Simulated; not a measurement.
Ellingham lines: oxide stability, oxygen pressures, gas ratios and reactions at interfaces. Changing the temperature T. Computed by a small Python program. Command: `OMP_NUM_THREADS=1 python calculate.py 3025066 3025067 out.jsonl elling sweep`. One thread of a shared host (Intel(R) Xeon(R) Processor @ 2.30GHz), about 0.01 s of CPU time with the checks.

dG = dH - T dS with constant dH and dS, pure solids at unit activity unless said otherwise, pressures in bar. The gas reaction is 2 H2 + O2 -> 2 H2O. Melting, changes of phase, lower oxides and carbides, which would bend or add lines, are left out.

Inputs (values chosen for the exercise, modelled on MgO (oxide 1) and SiO2 (oxide 2)): dH of oxide 1 = -1205 kJ/mol O2; dS of oxide 1 = -218 J/(mol K); dH of oxide 2 = -901 kJ/mol O2; dS of oxide 2 = -172 J/(mol K); dH of the gas reaction = -492 kJ/mol O2; dS of the gas reaction = -110 J/(mol K); metal atoms per O2 in oxide 1, n = 2; activity of metal 1 in an alloy = 0.033; gas ratio supplied, reducing over oxidising = 4400; dH of 2 C + O2 -> 2 CO = -223 kJ/mol O2; dS of 2 C + O2 -> 2 CO = 175 J/(mol K).

Reactions per mole of O2: 2 Mg + O2 -> oxide 1; Si + O2 -> oxide 2. Gas buffer: H2/H2O.

Constants: R = 8.314462618 J/(mol K).

Method:
- dG = dH - T dS; metal and oxide coexist at log10 p(O2) = dG/(R T ln 10).
- Metal 2 + oxide 1 -> metal 1 + oxide 2 has dG_x = dG_2 - dG_1 per mole of O2 moved. With metal 1 dissolved at activity a the reaction gains n R T ln a; it is at equilibrium for log10 a* = -dG_x/(n R T ln 10). The lines cross at T_x = (dH_2 - dH_1)/(dS_2 - dS_1).
- log10 p(O2) of the gas = dG_gas/(R T ln 10) - 2 log10(ratio); an oxide is in equilibrium with the ratio log10 r* = (dG_gas - dG_oxide)/(2 R T ln 10).
- With r* the gas ratio in equilibrium with oxide 1 (a higher ratio reduces it), r* = ratio at T_r = (dH_gas - dH_1)/(dS_gas - dS_1 + 2 R ln ratio), given only if between 300 and 2500 K. Carbon reduces oxide 1 at 1 bar of CO above T_C = (dH_C - dH_1)/(dS_C - dS_1); log10 p(CO) at T = (dG_1 - dG_C)/(2 R T ln 10).

One run for each value; columns: (1) temperature T (K); (2) log10 p(O2) of oxide 1; (3) log10 p(O2) of oxide 2; (4) log10 p(O2) of the gas; (5) log10 r* of oxide 1; (6) log10 a*; (7) log10 p(CO):
```
(1)       (2)      (3)      (4)     (5)      (6)      (7)
500   -114.50  -85.141  -52.939  34.422  -14.678  -41.030
638    -87.27  -64.781  -41.822  26.366  -11.243  -29.935
775    -69.83  -51.742  -34.701  21.207   -9.043  -22.829
912    -57.63  -42.619  -29.720  17.597   -7.504  -17.857
1050   -48.56  -35.837  -26.016  14.914   -6.360  -14.162
1190   -41.51  -30.564  -23.137  12.828   -5.470  -11.288
1320   -36.30  -26.669  -21.010  11.286   -4.813   -9.165
1460   -31.72  -23.250  -19.143   9.934   -4.237   -7.302
1600   -27.95  -20.430  -17.603   8.818   -3.761   -5.765
```

Over the rows, log10 p(O2) of oxide 1 rises from -114 to -28.0; log10 p(O2) of oxide 2 rises from -85.1 to -20.4; log10 p(O2) of the gas rises from -52.9 to -17.6. Against 1/T, log10 p(O2) of oxide 1 is a straight line of slope dH/(R ln 10) = -62940 K.

Caution (all rows): T_C lies far above the range where constant dH and dS hold.

Extremes, crossings and ranges named in words are read from the listed rows.
